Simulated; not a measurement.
# Self-consistent Fermi level with native defects, at growth and after a quench, step by step

A worked calculation. Computed by a small Python program that keeps every step. Command: `OMP_NUM_THREADS=1 python calculate.py 3006406 3006407 out.jsonl scfermi walk`. One thread of a shared host (Intel(R) Xeon(R) Processor @ 2.30GHz), about 0.04 s of CPU time with the checks. Intermediate numbers are printed to about 7 digits and carried at full precision; extremes and crossings named in words are read from the listed rows.

Energies are counted from the top of the valence band (VBM); when the gap shrinks with temperature the conduction band moves and the levels stay. D and A draw on one reservoir with opposite signs, as the two vacancies of a compound do.

Inputs (values chosen for the exercise, with bands modelled on GaP): gap E_g at 300 K = 2.28 eV; slope -dE_g/dT above 300 K = 0.00043 eV/K; electron mass m_e = 0.503 m_0; valleys M_c = 3; hole mass m_h = 0.792 m_0; E_f of the neutral native donor D = 1.791 eV; E_f of the neutral native acceptor A = 4.066 eV; shift s of the chemical potential = -0.14 eV; site density N_s = 4e+22 cm^-3; dopant density N_X = 0 cm^-3; growth temperature T_g = 1210 K; temperature of use T = 400 K.

Added shallow dopant: none.

levels of D above the VBM, most positive state first (eV): [0.845, 0.889, 1.61]

levels of A above the VBM, (0/-1) first (eV): [0.224, 0.248, 1.11]

Constants: m_0 = 9.1093837015e-31 kg; k_B = 1.380649e-23 J/K; h = 6.62607015e-34 J s; k_B = 8.617333262e-05 eV/K.

## Formation energies at E_F = 0

E_f(D, 0) = input + s and E_f(A, 0) = input - s; E_f(q, E_F = 0) follows from the levels, eps(q/q-1) = E_f(q - 1) - E_f(q) at E_F = 0.

E_f(q, E_F = 0) (eV): D(+3) -1.693, D(+2) -0.848, D(+1) 0.041, D(0) 1.651, A(0) 4.206, A(-1) 4.430, A(-2) 4.678, A(-3) 5.788

## Bands at growth

E_g(T) = E_g - slope x max(0, T - 300 K). N_c = 2 M_c (2 pi m_e k_B T/h^2)^(3/2) and N_v = 2 (2 pi m_h k_B T/h^2)^(3/2), masses in units of m_0. At growth T = T_g.

E_g(T_g) = 1.8887 eV

N_c(T_g) = 2.175411e+20 cm^-3

N_v(T_g) = 1.432702e+20 cm^-3

k_B T_g = 0.1042697 eV

## Charges across the gap at T_g

n = N_c F_1/2((E_F - E_g)/k_B T), p = N_v F_1/2(-E_F/k_B T). F_1/2(eta) = (2/sqrt(pi)) int_0^infinity sqrt(x)/(1 + exp(x - eta)) dx, by the trapezoid rule in t = sqrt(x) with step 0.02 up to t = 12 (for eta < -12 by exp(eta) - exp(2 eta)/2^(3/2)). In equilibrium c_q = N_s exp(-(E_f(q, 0) + q E_F)/k_B T). Net charge = p - n + sum q c_q; the log ratio is ln(positive charge/negative charge). Entries near or above N_s lie outside the dilute limit and only show that E_F cannot go there.

Densities (cm^-3):
```
E_F (eV)             n             p   charge on D   charge on A  log ratio
0.094     7.284937e+12  5.128025e+19  9.044017e+28  5.076147e+04   37.05766
0.378     1.109982e+14  3.781764e+18  2.574902e+25  4.230303e+06   26.16990
0.661     1.675096e+15  2.527843e+17  8.331843e+21  8.664168e+08   15.41975
0.944     2.527831e+16  1.676015e+16  9.048654e+18  2.502388e+11    5.88227
1.228     3.849322e+17  1.100030e+15  2.239381e+17  2.514060e+14   -0.53745
1.511     5.758612e+18  7.289216e+13  1.380526e+16  7.213013e+17   -6.14615
1.794     7.740051e+19  4.830097e+12  9.104127e+14  2.446572e+21  -14.82991
```

## Equilibrium at growth

E_F is the root of the log ratio, by 50 bisections between -0.5 eV and E_g + 0.5 eV.

E_F at growth = 1.201159 eV

n at growth = 2.976130e+17 cm^-3

p at growth = 1.422978e+15 cm^-3

Defects at growth:
```
state  E_f (eV)     c (cm^-3)
D(+3)  1.910478  4.412818e+14
D(+2)  1.554319  1.343252e+16
D(+1)  1.242159  2.681233e+17
D(0)   1.651000  5.314594e+15
A(0)   4.206000  1.212340e+05
A(-1)  3.228841  1.424285e+09
A(-2)  2.275681  1.329250e+13
A(-3)  2.184522  3.186362e+13
```

total D = 2.873117e+17 cm^-3

total A = 4.515754e+13 cm^-3

The largest part of the positive charge comes from charged D (100 %) and that of the negative charge from electrons (100 %).

## After the quench to T

After a quench the totals of D and A stay as grown, and each is shared among its charge states with weights exp(-(E_f(q, 0) + q E_F)/k_B T).

E_F after the quench = 1.831819 eV

n after the quench = 3.246360e+14 cm^-3

p after the quench = 2.265499e-04 cm^-3

Frozen defects:
```
state     c (cm^-3)  share of its total
D(+3)  2.241252e-10        7.800769e-28
D(+2)  6.079437e+02        2.115973e-15
D(+1)  4.601086e+14        1.601427e-03
D(0)   2.868516e+17        9.983986e-01
A(0)   2.225056e-36        4.927318e-50
A(-1)  4.026884e-16        8.917412e-30
A(-2)  3.632543e+04        8.044155e-10
A(-3)  4.515754e+13        1.000000e+00
```

The material is n-type with 3.25e14 carriers per cm^3.

## Slow cooling against a quench

Each E_F by bisection; full equilibrium lets the defects form and vanish at every T.

Two histories (densities in cm^-3):
```
T (K)  E_F, equilibrium (eV)             n             p   all defects  E_F, frozen (eV)     n, frozen     p, frozen
1050                1.206660  4.377593e+16  1.870892e+14  4.280063e+16          1.371137  2.694592e+17  3.038046e+13
890                 1.211553  3.340387e+15  1.245771e+13  3.296981e+15          1.530040  2.123508e+17  1.958607e+11
720                 1.215534  6.494865e+13  2.039930e+11  6.452226e+13          1.662002  8.661220e+16  1.529232e+08
560                 1.217413  1.900823e+11  4.989102e+08  1.894291e+11          1.755627  1.326229e+16  7.150162e+03
400                 1.216523  5.741241e+06  1.281020e+04  5.728066e+06          1.831819  3.246360e+14  2.265499e-04
```

At 400 K equilibrium would leave 5.73e6 defects per cm^3 against 2.87e17 frozen in, and E_F differs by +0.615 eV. The majority density of the quenched sample is 5.7e7 times the equilibrium one. Real samples lie between, set by the temperature at which diffusion stops.

Checks made by the program: neutrality at growth (relative difference below 1e-10).
